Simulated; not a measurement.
Silicon, its oxide and volatile SiO: active and passive oxidation, oxide removal in vacuum and hydrogen: one step, computed by a small program.

Ideal gases, pure solids, standard pressure 1e5 Pa; N_Si = 49.9 atoms/nm^3, N_ox = 22.1 SiO2/nm^3, masses SiO 44.085 u and O2 31.998 u.

Question. SiO pressure over Si and SiO2. At the Si/SiO2 contact p_eq(SiO) = 1e5 Pa x exp[-(dH - T dS)/(2 R T)]. Free evaporation: flux = alpha p_eq/sqrt(2 pi M k_B T); two SiO remove one SiO2, so the oxide thins at flux/(2 N_ox).

Inputs (values chosen for the exercise, modelled on the Si-O-H system):
```
quantity                              value       unit
dH of Si + SiO2 -> 2 SiO(g)           682.3     kJ/mol
dS of Si + SiO2 -> 2 SiO(g)             333  J/(mol K)
temperature T                          1210          K
oxide thickness d                      0.72         nm
evaporation coefficient alpha of SiO  0.015          -
```

Constants: R = 8.314462618 J/(mol K); u = 1.6605390666e-27 kg; k_B = 1.380649e-23 J/K.

Give: p_eq(SiO); evaporation flux; thinning rate; time to remove the oxide in vacuum.

Answer.

p_eq(SiO) = 0.09333 Pa

evaporation flux = 15.97 1/(nm^2 s)

thinning rate = 0.3613 nm/s

time to remove the oxide in vacuum = 1.993 s

p_eq rises a decade for each 82 K. Caution: real oxides go by voids that nucleate and spread, which takes longer than uniform thinning.
